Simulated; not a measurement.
# An Irvin curve: changing the peak concentration

Model: sheet resistance and Hall data of a diffused or implanted layer. Computed by a small Python program. Command: `OMP_NUM_THREADS=1 python calculate.py 3017197 3017198 out.jsonl layer sweep`. One thread of a shared host (Intel(R) Xeon(R) Processor @ 2.30GHz), about 0.01 s of CPU time with the checks.

Carriers are taken equal to the net active doping down to the junction (full ionisation, which deep dopants in wide-gap hosts do not reach; no spill-over, no depletion), and the Hall factor is 1.

Inputs (values chosen for the exercise, modelled on nitrogen in 4H-SiC): mu_min = 38.7 cm^2/(V s); mu_max = 951 cm^2/(V s); N_ref = 2e+17 1/cm^3; exponent alpha = 0.63; length scale l = 60 nm; background doping N_B (opposite type) = 5.2e+14 1/cm^3; projected range R_p = 110 nm.

Profile: buried Gaussian (implant). Activation: complete.

Constants: e = 1.602176634e-19 C.

Method:
- N(x) = N_0 exp(-(x - R_p)^2/(2 l^2)) for x > 0, dose N_0 l sqrt(pi/2) erfc(-R_p/(l sqrt 2)), junction x_j = R_p + l sqrt(2 ln(N_0/N_B)); the layer starts at x_0 = max(0, 2 R_p - x_j).
- Mobility mu = mu_min + (mu_max - mu_min)/(1 + (N_t/N_ref)^alpha), N_t = active doping + N_B; carriers n = active doping - N_B, all dopants active.
- Integrals from x_0 (0 unless stated) to x_j by the midpoint rule on 400 even intervals: 1/R_s = e int n mu dx; sheet density n_s = int n dx; Hall sheet density (int n mu dx)^2/int n mu^2 dx; Hall mobility int n mu^2 dx/int n mu dx.
- Mean conductivity 1/(R_s x_j); mean mobility 1/(e n_s R_s).

One run for each value; columns: (1) peak concentration N_0 (1/cm^3); (2) mean conductivity 1/(R_s x_j) (S/cm); (3) sheet resistance R_s (ohm); (4) Hall mobility (cm^2/(V s)); (5) junction depth x_j (nm); (6) sheet density n_s (1/cm^2):
```
(1)          (2)    (3)     (4)     (5)         (6)
1.00e+16  0.6938  56321  846.80  255.90  1.3094e+11
1.50e+16  1.0085  37335  823.54  265.58  2.0318e+11
2.10e+16  1.3600  26917  800.58  273.18  2.9006e+11
3.10e+16  1.9007  18685  769.57  281.56  4.3504e+11
4.40e+16  2.5435  13615  737.53  288.76  6.2369e+11
6.30e+16  3.3963   9952  700.68  295.85  8.9957e+11
9.10e+16  4.5213   7303  659.07  302.84  1.3063e+12
1.30e+17  5.9084   5471  615.54  309.39  1.8730e+12
1.90e+17  7.7686   4072  566.68  316.12  2.7449e+12
2.70e+17  9.9095   3132  520.07  322.17  3.9076e+12
```

Over the rows, mean conductivity 1/(R_s x_j) (S/cm) rises from 0.694 to 9.91 (exponent d ln y / d ln x 0.92 between the first rows and 0.69 between the last); sheet resistance R_s (ohm) falls from 56300 to 3130 (exponent d ln y / d ln x -1.0 between the first rows and -0.75 between the last); Hall mobility (cm^2/(V s)) falls from 847 to 520 (exponent d ln y / d ln x -0.069 between the first rows and -0.24 between the last).

Caution (rows 1.00e16, 1.50e16, 2.10e16, 3.10e16, 4.40e16, 6.30e16, 9.10e16, 1.30e17): the layer is not thick against surface and junction depletion widths, which remove carriers that this model counts.

Extremes, crossings and ranges named in words are read from the listed rows.
